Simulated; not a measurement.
Competing polymorphs of an oxide film: bulk, surface, grain-boundary, dopant and field terms: one step, computed by a small program.

Phases: monoclinic m (reference), polar orthorhombic o, tetragonal t. Free energies per formula unit (f.u.); 1 J/m^2 x angstrom^3/nm = 6.241509 meV.

Task: Crossing points. With G = b + gamma Omega A (b the bulk free energy per formula unit, A the area per volume), two phases i, j cross at A_ij = (b_j - b_i)/(Omega (gamma_i - gamma_j)); o has a window only if A_mo < A_ot.

Inputs (values chosen for the exercise, of the order of those of hafnia and zirconia):
```
quantity                       value        unit
surface energy of m              2.6       J/m^2
surface energy of o             1.86       J/m^2
surface energy of t             1.76       J/m^2
volume per formula unit Omega   34.8  angstrom^3
temperature T                   1100           K
```

b (meV/f.u.): m 0.00, o 49.45, t 49.40

Give: A_mo; A_ot; A_mt.

Result:

A_mo = 0.30766 1/nm

A_ot = -0.0023020 1/nm

A_mt = 0.27076 1/nm

o has no window: the sequence goes from m to t at A = 0.271 1/nm.

Time and hardware: the run behind this took 0.02 s of wall time on one thread of Intel Xeon at 2.3 GHz. The host was shared, so the time is rough.
